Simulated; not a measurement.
# Leakage through a gate insulator: direct, Fowler-Nordheim, trap-assisted and Poole-Frenkel currents, step by step

A worked calculation. Computed by a small Python program that keeps every step. Command: `OMP_NUM_THREADS=1 python calculate.py 3010113 3010114 out.jsonl oxideleak walk`. One thread of a shared host (Intel(R) Xeon(R) Processor @ 2.30GHz), about 0.01 s of CPU time with the checks. Intermediate numbers are printed to about 6 digits and carried at full precision; extremes and crossings named in words are read from the listed rows.

Electrons enter from the cathode Fermi level at x = 0; the conduction band of the insulator lies phi_b - e F x above it, F = V/t. WKB exponents use a parabolic band with mass m.

Inputs (values chosen for the exercise, with an insulator like SiO2): thickness t = 1.7 nm; barrier phi_b = 3.15 eV; tunnelling mass m = 0.4 m_0; static constant eps_ox = 3.78; optical constant eps_opt = 2.16; voltage across the insulator V = 1.1 V; trap depth phi_t = 1.6 eV; trap density N_t = 4.3e+18 cm^-3; attempt rate nu_0 = 3e+12 1/s; activation of capture E_a = 0.26 eV; temperature T = 200 K.

Constants: hbar^2/(2 m_0) = 3.80998212 eV angstrom^2; e = 1.602176634e-19 C; hbar = 1.054571817e-34 J s; k_B = 8.617333262e-05 eV/K; eps_0 = 8.8541878128e-12 F/m.

## Field and tunnelling without traps

For a level a distance phi(x) below the band, the WKB exponent is 2 int kappa dx with kappa = sqrt(m phi/(hbar^2/2m_0)); for a linear barrier from phi_1 down to phi_2 = max(phi_1 - e F d, 0) it is G = (4/3) sqrt(m/(hbar^2/2m_0)) (phi_1^(3/2) - phi_2^(3/2))/(e F). J_tun = e^3 F^2/(16 pi^2 hbar m phi_b) x exp(-G) / [1 - sqrt(phi_2/phi_b)]^2 with the free-electron mass in the cathode (m in m_0), phi_2 = max(phi_b - e V, 0): direct tunnelling for e V < phi_b, Fowler-Nordheim above. Image forces, back-flow and the limit on supply are left out, so J_tun is overstated below about 0.5 V. Equivalent oxide thickness = 3.9 t/eps_ox.

field F = 6.47059 MV/cm

equivalent oxide thickness = 1.75397 nm

WKB exponent G = 17.7303

tunnelling current J_tun = 27.3449 A/cm^2

The barrier is a trapezoid: direct tunnelling.

## One trap at several depths

A trap at depth x lies phi_t below the band. Capture: tunnel at the cathode Fermi level from 0 to x (G_in from phi_1 = phi_b), rate nu_0 exp(-G_in - E_c/k_B T) with E_c = E_a + max(phi_b - phi_t - e F x, 0), the last term being the height of the trap above the cathode Fermi level. Emission: tunnel from the trap level to the anode (G_out from phi_1 = phi_t over t - x), rate nu_0 exp(-G_out - E_a/k_B T). Re-emission to the cathode follows from detailed balance, rate_back = rate_in exp(dE/k_B T) with dE = phi_b - phi_t - e F x. Each trap passes R = rate_in rate_out/(rate_in + rate_back + rate_out) electrons per second; filling from the anode is left out. Depths: t times 0.08, 0.2, 0.32, 0.44, 0.56, 0.68, 0.8 and 0.92, rounded to 0.01 nm.

Rates:
```
x (nm)     G_in    G_out  E_c (eV)  rate in (1/s)  rate back (1/s)  rate out (1/s)      R (1/s)
0.14     1.5986  10.4824   1.71941    2.85496e-32      1.70278e+05     2.36025e+01  3.95677e-36
0.34     3.8414   9.4337   1.59000    5.52818e-30      1.80762e+04     6.73632e+01  2.05250e-32
0.54     6.0352   8.2859   1.46059    1.12420e-27      2.01529e+03     2.12274e+02  1.07130e-28
0.75     8.2848   6.9828   1.32471    3.14743e-25      2.12502e+02     7.81336e+02  2.47445e-25
0.95    10.3746   5.6549   1.19529    7.10235e-23      2.62891e+01     2.94797e+03  7.03957e-23
1.16    12.5122   4.1751   1.05941    2.22409e-20      3.10058e+00     1.29469e+04  2.22356e-20
1.36    14.4925   2.6889   0.93000    5.59955e-18      4.27967e-01     5.72325e+04  5.59951e-18
1.56    16.4171   1.1312   0.80059    1.49050e-15      6.24534e-02     2.71732e+05  1.49050e-15
```

The most effective of these traps sits at 1.56 nm, 92 % of the way; where rate back exceeds rate out, re-emission drains the trap, and elsewhere the slower forward step limits R.

## Trap-assisted current

J_TAT = e N_t int_0^t R dx by the midpoint rule on 400 intervals; the most effective depth is the midpoint with the largest R, rounded to 0.01 nm.

trap-assisted current J_TAT = 1.87578e-22 A/cm^2

most effective depth = 1.7 nm

Caution: a current below about 1e-15 A/cm^2 is not measurable.

## Poole-Frenkel bound

Poole-Frenkel emission over the lowered barrier of a charged trap: lowering sqrt(e F/(pi eps_opt eps_0)); J_PF = e N_t^(2/3) nu_0 exp(-(phi_t - lowering)/k_B T), one sheet of traps emitting with supply unlimited (an upper bound).

barrier lowering = 1.31356 eV

Poole-Frenkel bound J_PF = 0.0769571 A/cm^2

Caution: the film is too thin for the Poole-Frenkel picture (the lowering is a large part of the whole drop, or the traps are further apart than the film is thick), so J_PF is only nominal.

## Total without and with traps

J = J_tun + J_TAT (the Poole-Frenkel bound is not added); the ratio J/J_tun is the excess that stress-made traps add.

total current J = 27.3449 A/cm^2

J/J_tun = 1

## Against voltage

The formulas are those given above.

Currents:
```
V (V)  F (MV/cm)  J_tun (A/cm^2)  J_TAT (A/cm^2)  best depth (nm)
0.20      1.1765          7.1764     4.85668e-43             0.76
0.41      2.4118          9.6974     2.03801e-39             1.70
0.62      3.6471         13.1876     1.72533e-34             1.70
0.83      4.8824         18.0570     2.82228e-29             1.70
1.04      6.1176         24.9079     5.62484e-24             1.70
1.25      7.3529         34.6345     1.23939e-18             1.70
1.45      8.5294         47.7951     1.61500e-13             1.70
1.66      9.7647         67.6537     7.68935e-10             1.59
1.87     11.0000         96.7712     6.27088e-09             1.41
```

Tunnelling without traps rules in every row. Over the range J_tun grows by 1.1 decades and J_TAT by 34.1. The highest rows may lie beyond breakdown. Below about 0.5 V the formula for J_tun, which has no back-flow, overstates the current.

## Against thickness at fixed field

The formulas are those given above.

Currents:
```
t (nm)    V (V)  J_tun (A/cm^2)  J_TAT (A/cm^2)
1.2     0.77647     7.25625e+03     1.67494e-28
1.6     1.03529     7.97457e+01     1.12474e-23
2.2     1.42353     1.76742e-01     3.02651e-16
3.0     1.94118     1.55370e-04     4.16950e-13
4.0     2.58824     1.56962e-07     4.21073e-13
5.5     3.55882     3.14991e-09     4.20167e-13
7.5     4.85294     3.14991e-09     4.19950e-13
10.0    6.47059     3.14991e-09     4.18739e-13
```

Between the first rows J_tun falls by 4.90 decades per nm. From t = phi_b/(e F) = 4.87 nm it stops changing, since a triangular barrier does not feel the thickness. J_TAT stays below J_tun at all these thicknesses.

Checks made by the program: the WKB exponent by quadrature (relative difference below 1e-10); the integral with twice the points (relative difference 5e-04).
